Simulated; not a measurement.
Comparisons within one model: finite square well with mass mismatch (envelope functions). A value that a table varies takes the place of the one given here.

A square well of width L and depth V0, mass mw inside and mb outside, energies from the bottom of the well, c = hbar^2/2m0. k = sqrt(mw E/c), kappa = sqrt(mb (V0 - E)/c). psi and psi'/m are continuous at the walls (BenDaniel-Duke), so level n solves k L + 2 atan[(k/mw)/(kappa/mb)] = n pi.

Non-parabolic bands: mw is replaced by mw (1 + alpha_w E) and mb by mb (1 - alpha_b (V0 - E)), in k, kappa and the matching condition alike.

Constants: hbar^2/2m0 = 3.80998211 eV angstrom^2.

Parameters, chosen for this exercise (near those of a GaAs well in AlAs, Gamma valley only: the X edge of AlAs, about 0.2 eV up, is left out; not measured data):
- V0 = 1.031 eV (barrier height)
- mw = 0.0667 m0 (mass in the well)
- mb = 0.143 m0 (mass in the barrier)
- Ls = (12, 15, 18, 23, 29, 36, 45) angstrom (widths)
- L = 27 angstrom (well width)
- alpha_w = 0.58 1/eV (non-parabolicity in the well)
- alpha_b = 0.37 1/eV (non-parabolicity in the barrier)

## Width of the well

Levels against L, beside the infinite well E1(hard) = c (pi/L)^2/mw; Pb is the probability of level 1 in the barriers; a dash marks an unbound level.

Levels:

| L (angstrom) | bound levels | E1 (eV) | E2 (eV) | E1(hard) (eV) | Pb |
|---|---|---|---|---|---|
| 12 | 1 | 0.5357 | - | 3.9150 | 0.323 |
| 15 | 1 | 0.4466 | - | 2.5056 | 0.244 |
| 18 | 1 | 0.3777 | - | 1.7400 | 0.190 |
| 23 | 1 | 0.2938 | - | 1.0657 | 0.131 |
| 29 | 2 | 0.2257 | 0.9027 | 0.6703 | 0.089 |
| 36 | 2 | 0.1727 | 0.7076 | 0.4350 | 0.060 |
| 45 | 2 | 0.1283 | 0.5265 | 0.2784 | 0.039 |

What does this show, and why?

The infinite well overestimates E1 by a factor 7.31 at 12 angstrom and 2.17 at 45 angstrom. The local exponent d ln E1/d ln L goes from -0.82 (first two rows) to -1.33 (last two), towards the -2 of hard walls, as Pb falls from 0.323 to 0.039. E2 - E1 is largest at 29 angstrom of the widths listed. Non-parabolicity, which grows with the level, already counts at a few tenths of an eV, and levels above about 0.5 eV lie beyond a parabolic band.

## Levels of description

The same well five ways. mb = mw: the barrier takes the mass of the well. psi' continuous: kappa holds mb but the condition drops the masses, k L + 2 atan(k/kappa) = n pi. The last column is measured against BenDaniel-Duke.

Levels (eV):

| model | E1 | E2 | E3 | E1 - E1(BDD) (meV) |
|---|---|---|---|---|
| infinite walls | 0.7733 | 3.0934 | 6.9600 | 527.9 |
| mb = mw | 0.3085 | 0.9883 | - | 63.0 |
| BenDaniel-Duke | 0.2454 | 0.9619 | - | 0.0 |
| psi' continuous | 0.3751 | 1.0071 | - | 129.7 |
| non-parabolic | 0.2610 | 0.8271 | - | 15.6 |

What does this show, and why?

Hard walls put E1 527.9 meV too high. Ignoring the mass step moves it by +63.0 meV and the wrong matching by +129.7 meV: with mb/mw = 2.14, continuity of psi'/m lets the slope outside be 2.14 times the slope inside, which acts like a softer wall. Non-parabolicity shifts E1 by +15.6 meV, the balance of a heavier mass in the well, which lowers it, and a lighter mass deep in the barrier, which hardens the wall. Among the finite wells the largest departure in E1 is that of the model 'psi' continuous'.

## What each parameter does

Parabolic bands. Pb is the probability of level 1 in the barriers, (A^2/kappa)/(A^2/kappa + L/2 + sin(kL)/(2k)) with A = cos(kL/2). Each row changes one parameter from the base and keeps the others.

Results:

| case | E1 (eV) | bound levels | Pb | V0 - E1 (eV) |
|---|---|---|---|---|
| base | 0.2454 | 2 | 0.1002 | 0.7856 |
| L = 30 angstrom | 0.2167 | 2 | 0.0835 | 0.8143 |
| V0 = 0.876 eV | 0.2288 | 2 | 0.1148 | 0.6472 |
| mw = 0.0734 m0 | 0.2392 | 2 | 0.0944 | 0.7918 |
| mb = 0.1787 m0 | 0.2282 | 2 | 0.0945 | 0.8028 |

What does this show?

The largest shifts from the base row, up to three for each result and ties (the steps differ in size, so this ranks the rows, not the parameters). E1 (eV): L -0.0287, mb -0.0172, V0 -0.0166. bound levels: unchanged at the printed digits by L, V0, mw and mb. Pb: L -0.0167, V0 +0.0146, mw -0.0058. V0 - E1 (eV): V0 -0.1384, L +0.0287, mb +0.0172.

Computed by a small Python program: `OMP_NUM_THREADS=1 python calculate.py 1281972 1281973 out.jsonl` (the numbers bound the seed that draws the inputs); one thread of a shared host (Intel(R) Xeon(R) Processor @ 2.30GHz), about 0.01 s for the whole set of steps.
